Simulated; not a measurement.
# Speciation in dilute and buffered hydrofluoric acid, oxide etch rate and bath loading, step by step

A worked calculation. Computed by a small Python program that keeps every step. Command: `OMP_NUM_THREADS=1 python calculate.py 3120591 3120592 out.jsonl hfetch walk`. One thread of a shared host (Intel(R) Xeon(R) Processor @ 2.30GHz), about 0.01 s of CPU time with the checks. Intermediate numbers are printed to about 7 digits and carried at full precision; extremes and crossings named in words are read from the listed rows.

Concentrations stand for activities, NH4+ and Cl- are spectators, and water ionisation is neglected. H, F and HF2 denote the ions H+, F- and HF2-. The base temperature is 298 K.

Inputs (values chosen for the exercise, of the order of those for thermal oxide at room temperature):
```
quantity                            value            unit
HF added                            0.058           mol/L
NH4F added                              0           mol/L
HCl added                           0.051           mol/L
K1 = [H][F]/[HF]                 0.000622           mol/L
K2 = [HF2]/([HF][F])                 3.43           L/mol
K3 = [H2F2]/[HF]^2                      0           L/mol
rate constant of neutral HF k_a        13  nm L/(min mol)
rate constant of HF2 k_b               53  nm L/(min mol)
activation energy                    0.39              eV
temperature error                       1               K
oxide removed per wafer                77              nm
wafer diameter                         15              cm
bath volume                            40               L
wafers processed                      500               -
```

Constants: k_B = 8.617333262e-05 eV/K.

## One trial

Fluoride balance: [HF] + [F] + 2 [HF2] + 2 [H2F2] = HF added + NH4F added. Acid balance: [H] + [HF] + [HF2] + 2 [H2F2] = HF added + HCl added. For a trial [H], [HF] = [H][F]/K1, and the fluoride balance is a quadratic in [F]. Take pH = 3. The residual is the left side of the acid balance less the right.

[F] = 0.02046957 mol/L

[HF] = 0.03290927 mol/L

[HF2] = 0.002310580 mol/L

[H2F2] = 0 mol/L

residual = -0.07278015 mol/L

The residual is negative, so the pH lies below 3.

## Bisection in pH

Ten halvings of the interval from -1 to 7; a positive residual moves the lower end up.

Steps:
```
step       low      high  trial pH  residual (mol/L)
1     -1.00000  7.000000  3.000000       -0.07278015
2     -1.00000  3.000000  1.000000        0.04857180
3      1.00000  3.000000  2.000000       -0.04493459
4      1.00000  2.000000  1.500000       -0.02070280
5      1.00000  1.500000  1.250000        0.00447854
6      1.25000  1.500000  1.375000       -0.00983208
7      1.25000  1.375000  1.312500       -0.00317343
8      1.25000  1.312500  1.281250        0.00051901
9      1.28125  1.312500  1.296875       -0.00135937
10     1.28125  1.296875  1.289062       -0.00042837
```

## Equilibrium

The root is refined to 1e-13 in pH = -log10 [H].

pH = 1.285513

[F] = 6.847598e-04 mol/L

[HF] = 0.05704726 mol/L

[HF2] = 1.339884e-04 mol/L

[H2F2] = 0 mol/L

The largest share of the fluorine, 98 %, is in HF.

## Etch rate

Rate = k_a ([HF] + 2 [H2F2]) + k_b [HF2], an empirical two-term form. Time = oxide/rate; a temperature error changes the rate by exp((E_a/k_B)(1/298 - 1/(298 + error))) - 1.

etch rate = 0.7487158 nm/min

share of HF2 in the rate = 0.9484754 %

etch time = 6170.566 s

rate change from the temperature error = 5.210513 %

## Trading HF for NH4F at fixed fluoride

Total fluoride is held at HF + NH4F added, without HCl; x is the share added as HF.

Against x:
```
x           pH  [F] (mol/L)  [HF] (mol/L)  [HF2] (mol/L)  rate (nm/min)
0.05  4.560378   0.05467390    0.00241887    0.000453614      0.0554868
0.15  4.020715   0.04817513    0.00738445    0.001220211      0.1606690
0.30  3.615178   0.03882617    0.01514105    0.002016390      0.3037023
0.40  3.411328   0.03287613    0.02050041    0.002311731      0.3890271
0.50  3.225650   0.02717302    0.02598348    0.002421750      0.4661380
0.60  3.044722   0.02174895    0.03154466    0.002353197      0.5347999
0.75  2.760984   0.01428324    0.03981551    0.001950623      0.6209846
0.90  2.440731   0.00811001    0.04726066    0.001314665      0.6840659
1.00  2.214376   0.00519551    0.05098725    0.000908623      0.7109912
```

[HF2] is largest at x = 0.5 and the rate at x = 1 among these rows; HF2 needs both HF and F.

## Bath loading

Loading: SiO2 + 6 HF -> 2 H + SiF6(2-) + 2 H2O. With y mol/L of oxide dissolved, 6 y of fluoride is bound and 4 y of acid is used up: the balances use fluoride - 6 y and acid - 4 y. y = wafers x area x thickness x 0.03745 mol/cm^3/volume, one face of each wafer.

oxide dissolved y = 0.6369788 mmol/L

pH after loading = 1.275609

rate after loading = 0.6992720 nm/min

change of the rate = -6.603816 %

Checks made by the program: charge balance [H] + [NH4] = [F] + [HF2] + [Cl] (relative difference below 1e-10).
